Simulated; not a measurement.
Worked calculation: Schottky barrier with interface states (Cowley-Sze model), image lowering and contact resistance. Computed by a small Python program that keeps every step. Command: `OMP_NUM_THREADS=1 python calculate.py 3020729 3020730 out.jsonl pinning walk`. One thread of a shared host (Intel(R) Xeon(R) Processor @ 2.30GHz), about 0.01 s of CPU time with the checks. Intermediate numbers are printed to about 7 digits and carried at full precision; extremes and crossings named in words are read from the listed rows.

An n-type semiconductor under a metal. The barrier lies between the Schottky-Mott limit phi_M - chi and the Bardeen limit E_g - E_n, E_n being the neutrality level of the interface states; the space-charge term of the full Cowley-Sze expression is left out.

Inputs (values chosen for the exercise, with gap, mass and screening modelled on ZnSe):

| quantity | value | unit |
|---|---|---|
| gap E_g | 2.7 | eV |
| electron affinity chi | 4.13 | eV |
| metal work function phi_M | 5.21 | eV |
| neutrality level E_n above the valence band | 1.16 | eV |
| interface-state density D | 5.4e+12 | cm^-2 eV^-1 |
| dipole layer thickness delta | 0.17 | nm |
| dipole layer constant eps_i | 4 | - |
| dielectric constant eps_s | 8.74 | - |
| electron mass m_e | 0.149 | m_0 |
| valleys M_c | 1 | - |
| donor density N | 1.2e+15 | cm^-3 |
| temperature T | 300 | K |
| reverse bias V_r | 2.9 | V |

Pinning factor from: interface states.

Constants: e = 1.602176634e-19 C; eps_0 = 8.8541878128e-12 F/m; k_B = 8.617333262e-05 eV/K; m_0 = 9.1093837015e-31 kg; k_B = 1.380649e-23 J/K; h = 6.62607015e-34 J s; hbar = 1.054571817e-34 J s.

## Pinning factor and barrier

S = 1/(1 + e^2 D delta/(eps_i eps_0)); for D per eV, e^2 D is the number e x D in SI units, with 1 cm^-2 = 1e4 m^-2. phi_B = S (phi_M - chi) + (1 - S)(E_g - E_n); the hole barrier is E_g - phi_B.

pinning factor S = 0.9601275

Schottky-Mott barrier = 1.08 eV

Bardeen barrier = 1.54 eV

barrier phi_B = 1.098341 eV

hole barrier = 1.601659 eV

The contact is weakly pinned: the barrier follows the metal.

## Depletion layer and image lowering under reverse bias

N_c = 2 M_c (2 pi m_e k_B T/h^2)^(3/2); xi = E_c - E_F solves N = N_c F_1/2(-xi/k_B T) (bisection; full ionisation). F_1/2(eta) = (2/sqrt(pi)) int_0^infinity sqrt(x)/(1 + exp(x - eta)) dx, by the trapezoid rule in t = sqrt(x) with step 0.02 up to t = 12 (for eta < -12 by exp(eta) - exp(2 eta)/2^(3/2)). V_bi = phi_B - xi; W = sqrt(2 eps_s eps_0 (V_bi + V_r - k_B T/e)/(e N)); field at the metal E_m = e N W/(eps_s eps_0); image lowering sqrt(e E_m/(4 pi eps_s eps_0)).

N_c = 1.443283e+18 cm^-3

xi = 0.1833439 eV

built-in voltage V_bi = 0.9149974 V

depletion width W = 1746.505 nm

field E_m = 43391.17 V/cm

image lowering = 0.02673750 eV

## Thermionic current

A* = 4 pi e m_e M_c k_B^2/h^3 (a simple valley count); J_s = A* T^2 exp(-phi/k_B T). J_0 uses phi_B; the reverse current uses phi_B less the image lowering, times 1 - exp(-V_r/k_B T).

Richardson constant A* = 17.90581 A cm^-2 K^-2

J_0 = 5.700515e-13 A/cm^2

thermionic reverse current = 1.603557e-12 A/cm^2

Image lowering raises the reverse current by a factor 2.81.

## Tunnelling scale and contact resistivity

E_00 = (e hbar/2) sqrt(N/(m_e eps_s eps_0)), E_0 = E_00 coth(E_00/k_B T); scaling form of the contact resistivity rho_c = (k_B/(e A* T)) exp(phi_B/E_0), which is the thermionic result when E_00 << k_B T and keeps only the leading exponential of tunnelling when E_00 >> k_B T; image lowering is left out of it.

E_00 = 5.635975e-04 eV

E_00/k_B T = 0.02180093

E_0 = 0.02585610 eV

contact resistivity rho_c = 4.504613e+10 ohm cm^2

With the usual bounds 0.5 and 5 on E_00/k_B T the regime is thermionic emission; so large a rho_c means a blocking contact.

## Choosing the metal

The formulas are those given above.

Against work function:

| phi_M (eV) | Schottky-Mott (eV) | phi_B (eV) | J_0 (A/cm^2) | rho_c (ohm cm^2) |
|---|---|---|---|---|
| 4.13 | 0.00 | 0.061404 | 1.498653e+05 | 1.724367e-07 |
| 4.36 | 0.23 | 0.282233 | 2.923692e+01 | 8.826968e-04 |
| 4.59 | 0.46 | 0.503062 | 5.703772e-03 | 4.518490e+00 |
| 4.82 | 0.69 | 0.723892 | 1.112737e-06 | 2.312998e+04 |
| 5.04 | 0.91 | 0.935120 | 3.147151e-10 | 8.167484e+07 |
| 5.27 | 1.14 | 1.155949 | 6.139714e-14 | 4.180903e+11 |
| 5.50 | 1.37 | 1.376778 | 1.197784e-17 | 2.140188e+15 |
| 5.73 | 1.60 | 1.597608 | 2.336734e-21 | 1.095554e+19 |

A span of 1.60 eV in work function moves the barrier by 1.536 eV (slope S = 0.960) and rho_c by 25.8 decades. The barrier equals its Schottky-Mott value only at phi_M = chi + E_g - E_n = 5.67 eV, where the interface states are neutral.

## Doping the contact

Regimes: thermionic below E_00/k_B T = 0.5, field emission above 5.

Against doping:

| N (cm^-3) | 1e10/sqrt(N) | E_00/k_B T | rho_c (ohm cm^2) | regime |
|---|---|---|---|---|
| 1.00e+16 | 1.000000e+02 | 6.293385e-02 | 4.288039e+10 | thermionic emission |
| 1.00e+17 | 3.162278e+01 | 1.990143e-01 | 2.610837e+10 | thermionic emission |
| 1.00e+18 | 1.000000e+01 | 6.293385e-01 | 3.574429e+08 | thermionic-field emission |
| 3.00e+18 | 5.773503e+00 | 1.090046e+00 | 4.947430e+05 | thermionic-field emission |
| 1.00e+19 | 3.162278e+00 | 1.990143e+00 | 1.369559e+01 | thermionic-field emission |
| 3.00e+19 | 1.825742e+00 | 3.447029e+00 | 3.525611e-03 | thermionic-field emission |
| 1.00e+20 | 1.000000e+00 | 6.293385e+00 | 1.371189e-05 | field emission |
| 3.00e+20 | 5.773503e-01 | 1.090046e+01 | 7.906197e-07 | field emission |
| 1.00e+21 | 3.162278e-01 | 1.990143e+01 | 1.356417e-07 | field emission |

Over the thermionic rows rho_c changes by a factor 1.6 only, and then it falls fast, by 17.5 decades in all; in field emission ln rho_c is linear in 1/sqrt(N). It stays above 1e-7 ohm cm^2 at every listed doping.

Checks made by the program: charge in the layer against the field (relative difference below 1e-10).
